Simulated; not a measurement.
Inside a calculation. Model: thermodynamics of metal silicides: hull, first phase, silicon consumed, nucleation and stability against SiO2. Computed by a small Python program that keeps every step. Command: `OMP_NUM_THREADS=1 python calculate.py 3020829 3020830 out.jsonl silphase walk`. One thread of a shared host (Intel(R) Xeon(R) Processor @ 2.30GHz), about 0.01 s of CPU time with the checks. Intermediate numbers are printed to about 7 digits and carried at full precision; extremes and crossings named in words are read from the listed rows.

Entropies of formation of the solids are neglected, so heats stand for free energies. Si fractions: M2Si 0.3333, MSi 0.5000, MSi2 0.6667.

Inputs (values chosen for the exercise, for a model metal):
```
quantity                                      value          unit
heat of formation of M2Si                     -52.8  kJ/mol atoms
heat of formation of MSi                      -36.2  kJ/mol atoms
heat of formation of MSi2                       -26  kJ/mol atoms
molar volume of M                              6.59      cm^3/mol
molar volume of Si                            12.06      cm^3/mol
Si fraction x_e at the lowest liquidus         0.46             -
metal thickness t                                24            nm
silicon available t_Si                           87            nm
dG of SiO2 at 900 K per mole of O2             -750        kJ/mol
dG of the oxide of M at 900 K per mole of O2   -313        kJ/mol
```

Phases: M2Si, MSi, MSi2.

volumes of the three phases per mole of M (cm^3/mol): 10  15  23.8

resistivities of the three phases (microohm cm): 56  23  15

## Which phases are stable

A phase is stable if it lies below every straight line between a phase on its left and one on its right (M and Si at zero). Distance = its heat less the lowest such line, negative for a stable phase.

distance to the lowest tie line (kJ/mol atoms): M2Si -28.66667, MSi 3.40000, MSi2 0.40000

Unstable against decomposition into neighbours: MSi, MSi2.

## First phase

Effective heat of formation: at the interface the mixture has the Si fraction x_e; the limiting element scales the heat, H_eff = H x_e/x if x_e < x, H (1 - x_e)/(1 - x) otherwise. The rule names the most negative as the first phase; its restriction to congruently melting phases is left out here.

H_eff (kJ/mol atoms): M2Si -42.768, MSi -33.304, MSi2 -17.940

most negative H_eff = -42.768 kJ/mol atoms

The rule picks M2Si, ahead of MSi by 9.5 kJ/mol. The rule is empirical and ignores nucleation barriers.

## Thickness, silicon consumed, volume change, sheet resistance

Per phase M_a Si_b, for ample silicon (not limited to t_Si): silicide thickness = t V/V_M; silicon consumed = t (b/a) V_Si/V_M; net volume change = V/(V_M + (b/a) V_Si) - 1; the top surface lies (silicide thickness - silicon consumed) above the old interface; sheet resistance = resistivity/thickness.

Films:
```
phase  thickness (nm)  Si consumed (nm)  volume change (%)  top above old interface (nm)  sheet resistance (ohm)
M2Si         36.41882          21.96055          -20.76070                      14.45827                15.37667
MSi          54.62822          43.92109          -19.57105                      10.70713                 4.21028
MSi2         86.67678          87.84219          -22.50081                      -1.16540                 1.73057
```

silicon consumed by MSi = 43.92109 nm

sheet resistance of MSi = 4.210278 ohm

For a given sheet resistance the silicon consumed goes as resistivity x (b/a)/V: M2Si 2.80, MSi 1.53, MSi2 1.26. It is least for MSi2, which matters on shallow junctions and thin silicon. All three reactions shrink the total volume.

## End state on a thin silicon layer

Overall Si fraction x0 = (t_Si/V_Si)/(t_Si/V_Si + t/V_M). In equilibrium the two stable phases that bracket x0 share the atoms by the lever rule.

overall Si fraction x0 = 0.6645224

End state: M2Si + Si

share of atoms in the Si-richer phase = 0.4967836

## Metal on SiO2

Per mole of O2: M + SiO2 -> oxide of M + (1/b) M_a Si_b has dG = G(oxide of M) - G(SiO2) + ((a + b)/b) H for each silicide; without silicide the last term is absent.

dG without silicide = 437 kJ/mol O2

dG with silicide (kJ/mol O2): M2Si 278.6, MSi 364.6, MSi2 398.0

lowest dG = 278.6 kJ/mol O2

The metal is stable on SiO2 (a tie line joins them), which helps in self-aligned silicide steps; adhesion to the oxide is then often poor.

## First phase against the interface composition

The formulas are those given above.

H_eff (kJ/mol atoms):
```
x_e      M2Si      MSi    MSi2  first phase
0.10  -15.840   -7.240   -3.90         M2Si
0.20  -31.680  -14.480   -7.80         M2Si
0.30  -47.520  -21.720  -11.70         M2Si
0.36  -50.688  -26.064  -14.04         M2Si
0.42  -45.936  -30.408  -16.38         M2Si
0.48  -41.184  -34.752  -18.72         M2Si
0.54  -36.432  -33.304  -21.06         M2Si
0.60  -31.680  -28.960  -23.40         M2Si
0.66  -26.928  -24.616  -25.74         M2Si
0.75  -19.800  -18.100  -19.50         M2Si
```

Each phase is a triangle with its apex at its own composition. In order of x_e the first phase is M2Si. On either side of all three the ranking is that of H/x (Si-poor) or H/(1 - x) (Si-rich).

Checks made by the program: conservation of silicon atoms (relative difference below 1e-10).
